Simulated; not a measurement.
# Gas equilibrium in the Si-H-Cl system over solid silicon: deposition, etching and selectivity, step by step

A worked calculation. Computed by a small Python program that keeps every step. Command: `OMP_NUM_THREADS=1 python calculate.py 3027459 3027460 out.jsonl sicl walk`. One thread of a shared host (Intel(R) Xeon(R) Processor @ 2.30GHz), about 0.2 s of CPU time with the checks. Intermediate numbers are printed to about 6 digits and carried at full precision; extremes and crossings named in words are read from the listed rows.

Ideal gas over pure silicon; species H2, HCl, SiCl4, SiHCl3, SiH2Cl2, SiCl2; Cl2 and SiH4 are negligible. Pressures in bar.

Inputs (values chosen for the exercise, modelled on the Si-H-Cl system):

| quantity | value | unit |
|---|---|---|
| temperature T | 1450 | K |
| pressure p | 0.3 | bar |
| source per H2 in the feed y_s | 0.008 | - |
| HCl per H2 in the feed y_h | 0 | - |
| start: log10 p(HCl)/bar | -3 | - |
| largest number of steps | 60 | - |

Silicon source: SiH2Cl2.

dH of formation from Si, H2, Cl2 (kJ/mol): HCl -94.74, SiCl4 -662, SiHCl3 -498.2, SiH2Cl2 -324.8, SiCl2 -171.5

dS of formation (J/(mol K)): HCl 5.96, SiCl4 -124, SiHCl3 -105, SiH2Cl2 -89.4, SiCl2 36.1

Constants: R = 8.314462618 J/(mol K).

## Equilibrium constants

K_i = exp[-(dH_i - T dS_i)/(R T)]. Eliminating Cl2 with HCl, a species SiH_a Cl_c has p = K_i K_HCl^(-c) p(HCl)^c p(H2)^((a - c)/2) =: Q_i p(HCl)^c p(H2)^((a - c)/2).

log10 K_i: HCl 3.7241, SiCl4 17.3704, SiHCl3 12.4622, SiH2Cl2 7.0306, SiCl2 8.0636

log10 Q_i: SiCl4 2.47378, SiHCl3 1.28977, SiH2Cl2 -0.41765, SiCl2 0.61531

## Ratios in the feed

Per H2: Cl = 2 y_s + y_h, H = 2 + 2 y_s + y_h, Si = y_s. Cl/H is conserved; Si/Cl is not.

Cl/H = 0.00793651

Si/Cl in the feed = 0.5

## Solving for the gas

Two unknowns: for a trial p(HCl), p(H2) follows from the sum of pressures = p; the residual is r = log10[(sum c p)/(2 p(H2) + sum a p)] - log10(Cl/H), the sums running over all species with c chlorine and a hydrogen atoms, HCl included. Newton steps in log10 p(HCl) with a backward difference of 1e-6; where no p(H2) fits (a dash) the trial is lowered by 0.5 and later steps stay below it, by halving; the larger root for p(H2) is taken; stop at |r| < 1e-10.

Iteration:

| step | log10 p(HCl) | p(H2) (bar) | residual r |
|---|---|---|---|
| 1 | -3.00000 | 0.298986 | -6.64807e-01 |
| 2 | -2.35445 | 0.295291 | 2.51974e-02 |
| 3 | -2.37669 | 0.295540 | 7.68516e-05 |
| 4 | -2.37676 | 0.295541 | 6.86728e-10 |
| 5 | -2.37676 | 0.295541 | 0 |

partial pressures (bar): H2 0.295541, HCl 0.00419995, SiCl4 1.06053e-06, SiHCl3 4.88526e-06, SiH2Cl2 6.74271e-06, SiCl2 2.46140e-04

converged (1 yes, 0 no) = 1

The main silicon carrier is SiCl2, with 95 % of the gaseous silicon.

## Deposition or etching

(Si/Cl) in equilibrium = sum of silicon species/(sum c p). Yield = 1 - (Si/Cl)eq/(Si/Cl)feed: positive for deposition, negative for etching. The feed is at the boundary when y_s/(Cl per H2) equals the equilibrium ratio.

Si/Cl in equilibrium = 0.0547830

equilibrium yield = 0.890434

share of chlorine as HCl = 0.888951

Up to 89 % of the silicon fed can deposit.

## Temperature

The formulas are those given above.

Shares of the gaseous silicon, Si/Cl and yield (1 - (Si/Cl)eq/(Si/Cl)feed):

| T (K) | SiCl4 | SiHCl3 | SiH2Cl2 | SiCl2 | Si/Cl | yield |
|---|---|---|---|---|---|---|
| 900 | 0.441610 | 0.466315 | 0.090691 | 0.001384 | 0.263440 | 0.473119 |
| 1000 | 0.420503 | 0.461076 | 0.105862 | 0.012560 | 0.216629 | 0.566743 |
| 1100 | 0.355107 | 0.438693 | 0.126040 | 0.080159 | 0.147118 | 0.705764 |
| 1200 | 0.201262 | 0.324271 | 0.132615 | 0.341852 | 0.083976 | 0.832047 |
| 1300 | 0.053760 | 0.130541 | 0.086639 | 0.729060 | 0.057728 | 0.884544 |
| 1400 | 0.009617 | 0.036100 | 0.039466 | 0.914818 | 0.054002 | 0.891995 |
| 1500 | 0.001811 | 0.010122 | 0.017404 | 0.970663 | 0.056150 | 0.887701 |
| 1600 | 0.000402 | 0.003200 | 0.008219 | 0.988179 | 0.059512 | 0.880977 |

Si/Cl in equilibrium is least among these rows at 1400 K (0.0540), where the yield peaks at 0.892. On the cool side the chlorosilanes are stable and hold silicon; on the hot side SiCl2, favoured by entropy, takes it back (0.1 % of the gaseous silicon at 900 K, 98.8 % at 1600 K).

## Source concentration

No added HCl in this table; deposit per H2 = y_s x yield.

At T and p:

| y_s | Cl/H | Si/Cl | yield | deposit per H2 |
|---|---|---|---|---|
| 0.001 | 0.000999 | 0.008223 | 0.983555 | 0.000984 |
| 0.003 | 0.002991 | 0.023297 | 0.953406 | 0.002860 |
| 0.01 | 0.009901 | 0.065464 | 0.869071 | 0.008691 |
| 0.03 | 0.029126 | 0.137862 | 0.724275 | 0.021728 |
| 0.06 | 0.056604 | 0.191618 | 0.616764 | 0.037006 |
| 0.1 | 0.090909 | 0.226668 | 0.546664 | 0.054666 |
| 0.2 | 0.166667 | 0.261311 | 0.477379 | 0.095476 |
| 0.35 | 0.259259 | 0.278320 | 0.443360 | 0.155176 |

The yield falls from 0.984 to 0.443 as the chlorine content rises, because the chlorides go as higher powers of p(HCl). The deposit per H2 still rises in the last row.

Checks made by the program: sum of pressures and Cl/H (relative difference below 1e-10).
